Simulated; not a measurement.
From one set of inputs to another, one input at a time: interdiffusion of a quantum well during annealing: blurred potential and shift of the confined levels. Computed by a small Python program. Command: `OMP_NUM_THREADS=1 python calculate.py 3025528 3025529 out.jsonl qwi ladder`. One thread of a shared host (Intel(R) Xeon(R) Processor @ 2.30GHz), about 0.08 s of CPU time with the checks.

A square well of width w is blurred by Fick diffusion with a constant coefficient; band offsets are linear in composition, masses are uniform, and strain and excitons are ignored.

The inputs printed are set A. Set A is modelled on InGaAs in GaAs; the values taken over come from a set modelled on InGaAs in InP. Inputs not listed in the table keep their values of set A, so the rows need not describe a real material.

Inputs (values chosen for the exercise, modelled on InGaAs in GaAs): well width w = 2.8 nm; electron mass m_e = 0.0599 m_0; hole mass m_h = 0.353 m_0; conduction offset V_c = 0.096 eV; valence offset V_v = 0.066 eV; prefactor D0 = 1.9 cm^2/s; activation energy E = 3.35 eV; anneal temperature T = 800 C; anneal time t = 45 s.

Constants: k_B = 8.617333262e-05 eV/K; hbar^2/(2 m_0) = 3.80998212 eV angstrom^2.

Method:
- D = D0 exp(-E/(k_B T)); L = sqrt(D t); share of well material at the centre erf(w/(4L)); 1 nm = 1e-7 cm.
- Temperatures in kelvin are T(C) + 273.15.
- With L = sqrt(D t) and the share at the centre erf(w/(4L)). After the anneal: V(z) = V {1 - (1/2)[erf((w/2 - z)/(2L)) + erf((w/2 + z)/(2L))]}, energies counted from the original well bottom. Finite differences on 3000 points over |z| < w/2 + 6L + 25 nm; shifts are taken against the same grid with cell-averaged square steps.
- Rise of the bottom = V (1 - share at the centre). Overlap = |<electron|hole>|^2.

Each row keeps all changes above it:
```
input moved                   from      to  blue shift of the transition (meV)  shift of the hole level (meV)  share at the centre
set A                            -       -                              17.835                         12.716               0.5686
anneal temperature T (C)       800     740                               4.306                          3.172               0.9785
conduction offset V_c (eV)   0.096    0.25                              11.684                          3.172               0.9785
well width w (nm)              2.8     9.3                               2.923                          0.590               1.0000
electron mass m_e (m_0)     0.0599  0.0429                               2.921                          0.590               1.0000
anneal time t (s)               45     140                               8.557                          1.737               1.0000
hole mass m_h (m_0)          0.353   0.419                               8.511                          1.691               1.0000
valence offset V_v (eV)      0.066    0.42                              12.747                          5.927               1.0000
```

Blue shift of the transition goes from 17.8 to 12.7, a factor 0.715 in all. The largest single move comes from anneal temperature T (a factor 0.241), and anneal time t works against it (a factor 2.93). Shift of the hole level goes from 12.7 to 5.93, a factor 0.466 in all. The largest single move comes from well width w (a factor 0.186), and valence offset V_v works against it (a factor 3.51). Share at the centre goes from 0.569 to 1.000, a factor 1.76 in all. The largest single move comes from anneal temperature T (a factor 1.72). The single moves hold for this order of the switches; the total does not depend on the order.

Extremes, crossings and ranges named in words are read from the listed rows.
